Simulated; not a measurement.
Gas equilibrium in the Si-H-Cl system over solid silicon: deposition, etching and selectivity: one step, computed by a small program.

Ideal gas over pure silicon; species H2, HCl, SiCl4, SiHCl3, SiH2Cl2, SiCl2; Cl2 and SiH4 are negligible. Pressures in bar.

Question. Deposition or etching. (Si/Cl) in equilibrium = sum of silicon species/(sum c p). Yield = 1 - (Si/Cl)eq/(Si/Cl)feed: positive for deposition, negative for etching. The feed is at the boundary when y_s/(Cl per H2) equals the equilibrium ratio.

Inputs (values chosen for the exercise, modelled on the Si-H-Cl system): temperature T = 1080 K.

Silicon source: SiH2Cl2.

partial pressures (bar): H2 0.009783065, HCl 1.874272e-04, SiCl4 1.217318e-05, SiHCl3 7.827046e-06, SiH2Cl2 4.413043e-07, SiCl2 9.066256e-06

Si/Cl in the feed = 0.08041958

Give: Si/Cl in equilibrium; equilibrium yield; share of chlorine as HCl.

Answer.

Si/Cl in equilibrium = 0.10591

equilibrium yield = -0.31695

share of chlorine as HCl = 0.67271

The gas can hold 32 % more silicon than it brings: it etches. Caution: at this temperature surface kinetics limit the rate, and the equilibrium yield only bounds the size of the real one.

The run behind this took 0.14 s of wall time on one thread of Intel Xeon at 2.3 GHz. The host was shared with other jobs, which can slow a run.
